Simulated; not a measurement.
Competing polymorphs of an oxide film: bulk, surface, grain-boundary, dopant and field terms. From G(o) - G(m) back to grain radius R. Computed by a small Python program. Command: `OMP_NUM_THREADS=1 python calculate.py 3020910 3020911 out.jsonl polymorph inv`. One thread of a shared host (Intel(R) Xeon(R) Processor @ 2.30GHz), about 0.01 s of CPU time with the checks.

Phases: monoclinic m (reference), polar orthorhombic o, tetragonal t. Free energies per formula unit (f.u.); 1 J/m^2 x angstrom^3/nm = 6.241509 meV.

Inputs (values chosen for the exercise, of the order of those of hafnia and zirconia):
```
quantity                                  value          unit
energy of the polar phase o over m         75.2      meV/f.u.
energy of the tetragonal phase t over m     127      meV/f.u.
entropy of o over m                      0.0044  meV/(f.u. K)
entropy of t over m                       0.056  meV/(f.u. K)
surface energy of m                        3.31         J/m^2
surface energy of o                        2.84         J/m^2
surface energy of t                        2.69         J/m^2
volume per formula unit Omega              35.3    angstrom^3
temperature T                               300             K
dopant content x                            2.3             %
shift of o per % of dopant                 -4.6      meV/f.u.
shift of t per % of dopant                  -18      meV/f.u.
```

Geometry: free particles.

Method. Bulk term b = H - T S + (shift) x, zero for m. The undoped bulk turns from m to t at T = H_t/S_t. Area per volume: A = 3/R for a sphere; G = b + gamma Omega A.

Task: A run gave the result below. Find the grain radius R, known to lie between 6.1 and 17 nm.

G(o) - G(m) = 29.28504 meV/f.u.

Result:

Each step takes the trial c = (a f_b - b f_a)/(f_b - f_a), f being the result less the target and a, b, c the logarithms of the listed values; c replaces end b, the old b replaces a if the sign of f changed, and otherwise f_a is halved.

Scan of the range:
```
grain radius R (nm)  G(o) - G(m) (meV/f.u.)
6.10                                12.3724
7.24                                20.3913
8.58                                27.0927
10.20                               32.8433
12.10                               37.6257
14.30                               41.5756
17.00                               45.0260
```

False position (Illinois rule, in the logarithm of the input) inside the bracket:
```
step    end a    end b    trial  G(o) - G(m) (meV/f.u.)
1     8.58000  10.2000  9.16480                 29.4031
2     8.58000   9.1648  9.10624                 29.1851
3     9.16480   9.1062  9.13305                 29.2852
4     9.10624   9.1330  9.13300                 29.2850
5     9.10624   9.1330  9.13300                 29.2850
6     9.13300   9.1330  9.13300                 29.2850
```

G(o) - G(m) rises at every point of a 13-point scan of the range (every second point is shown), so one value fits; it is bracketed by 8.58 and 10.2. Answer: grain radius R = 9.133 nm.

Caution: this is an equilibrium ranking; real films often keep the phase that nucleates first on cooling from t.
